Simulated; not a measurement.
Inputs raised by 5 %, one at a time: sublimation growth of silicon carbide: vapour species, transport through an inert gas, growth rate and heat balance. Computed by a small Python program. Command: `OMP_NUM_THREADS=1 python calculate.py 3121540 3121541 out.jsonl pvt sens`. One thread of a shared host (Intel(R) Xeon(R) Processor @ 2.30GHz), about 0.03 s of CPU time with the checks.

One-dimensional transport from source to seed; both surfaces are in equilibrium with SiC and carbon. Silicon is in excess in the vapour, so the carbon flux sets the growth. Molar volume of SiC 12.47 cm^3/mol; masses 28.09, 68.18 and 52.11 g/mol for Si, Si2C and SiC2.

Inputs (values chosen for the exercise, of the order of those over SiC in contact with graphite): A(Si) = 12.82; B(Si) = 27460 K; A(Si2C) = 14.92; B(Si2C) = 34170 K; A(SiC2) = 15.09; B(SiC2) = 34070 K; seed temperature T = 2290 K; source less seed temperature = 38 K; gap L = 4.8 cm; inert gas pressure p = 570 Pa; diffusivity at 273 K and 1e5 Pa = 0.15 cm^2/s; temperature exponent of D = 1.65; sticking coefficient alpha = 1; thermal conductivity of the crystal = 0.18 W/(cm K); heat released per mole of SiC = 600 kJ/mol; boule length = 1.3 cm.

Constants: k_B = 1.380649e-23 J/K; u = 1.6605390666e-27 kg; N_A = 6.02214076e+23 1/mol.

Method:
- log10(p_i/Pa) = A_i - B_i/T.
- Si/C = (p_Si + 2 p_Si2C + p_SiC2)/(p_Si2C + 2 p_SiC2); the carbon carried is p_Si2C + 2 p_SiC2.
- D = D0 (T_m/273)^n (1e5/p) at the mean temperature T_m. Flux of species i: J_i = (p_source - p_seed)/(R_d + R_i), R_d = k_B T_m L/D, R_i = 2 sqrt(2 pi m_i k_B T_m)/alpha for the two surfaces. Growth rate = (J_Si2C + 2 J_SiC2) V_m/N_A.
- Excess silicon = (J_Si + 2 J_Si2C + J_SiC2)/(J_Si2C + 2 J_SiC2) - 1.
- The heat of growth q = rate x heat/V_m must flow back through the boule and raises its face by q h/k. With the back of the boule held at T, the face sits at T + x where x = q(T + x, dT - x) h/k; other heat flows are left out.

Runs; columns: (1) input moved; (2) from; (3) to; (4) growth rate (mm/h); (5) rate with self-heating (mm/h); (6) Si/C in the vapour at the seed; (7) excess silicon per SiC grown:
```
(1)                                              (2)     (3)       (4)       (5)     (6)     (7)
base run                                           -       -  0.013652  0.013616  2.4346  1.0594
seed temperature T (K)                          2290  2404.5  0.063558  0.062770  2.0050  0.7373
source less seed temperature (K)                  38    39.9  0.014544  0.014506  2.4346  1.0556
gap L (cm)                                       4.8    5.04  0.013011  0.012979  2.4346  1.0591
inert gas pressure p (Pa)                        570   598.5  0.013011  0.012979  2.4346  1.0591
diffusivity at 273 K and 1e5 Pa (cm^2/s)        0.15  0.1575  0.014323  0.014284  2.4346  1.0596
thermal conductivity of the crystal (W/(cm K))  0.18   0.189  0.013652  0.013618  2.4346  1.0594
```

Exponents ln(y'/y) / ln(x'/x):
```
input                                growth rate  rate with self-heating  Si/C in the vapour at the seed  excess silicon per SiC grown
seed temperature T                        31.524                  31.322                          -3.979                        -7.428
source less seed temperature               1.297                   1.297                           0.000                        -0.073
gap L                                     -0.985                  -0.982                           0.000                        -0.004
inert gas pressure p                      -0.985                  -0.982                           0.000                        -0.004
diffusivity at 273 K and 1e5 Pa            0.984                   0.981                           0.000                         0.005
thermal conductivity of the crystal        0.000                   0.003                           0.000                         0.000
```

To which inputs is each result most sensitive?

Among the inputs moved here: growth rate answers most in size to seed temperature T (exponent +31.524), next to source less seed temperature (+1.297); its exponent is below 0.0005 for thermal conductivity of the crystal. Its exponent -0.985 in gap L: diffusion through the gas. Its exponent -0.985 in inert gas pressure p: diffusion through the gas. Rate with self-heating answers most in size to seed temperature T (exponent +31.322), next to source less seed temperature (+1.297). Si/C in the vapour at the seed answers most in size to seed temperature T (exponent -3.979); its exponent is below 0.0005 for source less seed temperature, gap L, inert gas pressure p, diffusivity at 273 K and 1e5 Pa, thermal conductivity of the crystal. Excess silicon per SiC grown answers most in size to seed temperature T (exponent -7.428), next to source less seed temperature (-0.073); its exponent is below 0.0005 for thermal conductivity of the crystal.
